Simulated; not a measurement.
Inside a calculation: Schottky barriers and band offsets from neutrality levels. Values are carried at full precision from step to step, so a last printed digit may differ when a step is redone from the rounded ones.

Pinning factor S = 1/(1 + 0.1 (eps - 1)^2); depth of the neutrality level below vacuum PhiN = chi + Eg - EN. Barrier for electrons phi_n = S (WM - PhiN) + (PhiN - chi), for holes phi_p = Eg - phi_n; effective work function PhiN + S (WM - PhiN).

Constants: e^2/(4 pi eps0) = 14.39964547 eV angstrom.

Inputs chosen for the exercise: Eg1 = 3.42 eV (gap of material 1, near GaN); chi1 = 3.27 eV (its electron affinity); eps1 = 5.28 (its optical dielectric constant); EN1 = 2.19 eV (its neutrality level above the valence top); WM = 4.14 eV (work function of a metal); Eg2 = 5.82 eV (gap of material 2, near HfO2); chi2 = 2.35 eV (its electron affinity); eps2 = 4 (its optical dielectric constant); EN2 = 3.86 eV (its neutrality level above the valence top); dl = 3.6 angstrom (width of the interface dipole layer); ei = 1 (its dielectric constant).

## Barrier of a metal contact

Compare with the Schottky-Mott value WM - chi (S = 1) and full pinning (S = 0).

S = 0.3531
PhiN = 4.500 eV
phi_n = 1.103 eV
phi_p = 2.317 eV
phi_n for S = 1 and S = 0 (eV): 0.870  1.230

The barrier lies 35 % of the way from the pinned to the Schottky-Mott value.

## Band offsets of two materials

Offset of the conduction edges, dEc = Ec(2) - Ec(1) = (chi1 - PhiN1) - (chi2 - PhiN2) + S (PhiN1 - PhiN2), PhiN = chi + Eg - EN, S = 1/(1 + 0.1 (eps - 1)^2) of the material with the wider gap; dEv = Ev(1) - Ev(2) = Eg2 - Eg1 - dEc.

Compare with the affinity rule (S = 1) and aligned neutrality levels (S = 0).

PhiN1, PhiN2 (eV): 4.500  4.310

S = 0.5263
dEc = 0.830 eV
dEv = 1.570 eV
dEc for S = 1 and S = 0 (eV): 0.920  0.730

As a gate insulator on material 1, material 2 should offer 1 eV at each edge; it fails at the conduction edge (smaller barrier 0.83 eV, for electrons).

## The density of gap states that S implies

S and PhiN are those of material 1, from the metal contact. In the picture of a dipole layer, S = 1/(1 + 4 pi (e^2/4 pi eps0) D dl/ei) with D states per area and energy. The charge in the gap states is D (WM - PhiN) S electrons missing per area, and the dipole step is (1 - S)(WM - PhiN). 1 angstrom^-2 = 1e16 cm^-2.

D = 2.812e+13 1/(cm^2 eV)
electrons missing from the gap states (negative: in excess) = -3.57e+12 cm^-2
dipole step = -0.233 eV

A surface holds about 1e15 atoms per cm^2, so 0.4 % of an electron per atom makes this step.

## Checks

- Offset for S = 1 against the difference of the affinities (eV): both 0.920.

Computed by a small Python program: `OMP_NUM_THREADS=1 python calculate.py 1880957 1880958 out.jsonl` (the numbers bound the seed that draws the inputs); one thread of a shared host (Intel(R) Xeon(R) Processor @ 2.30GHz), about 0.01 s for the whole set of steps.

Run time: the run behind this took under 0.01 s of wall time on one thread of Intel Xeon at 2.3 GHz. The machine was shared with other jobs.
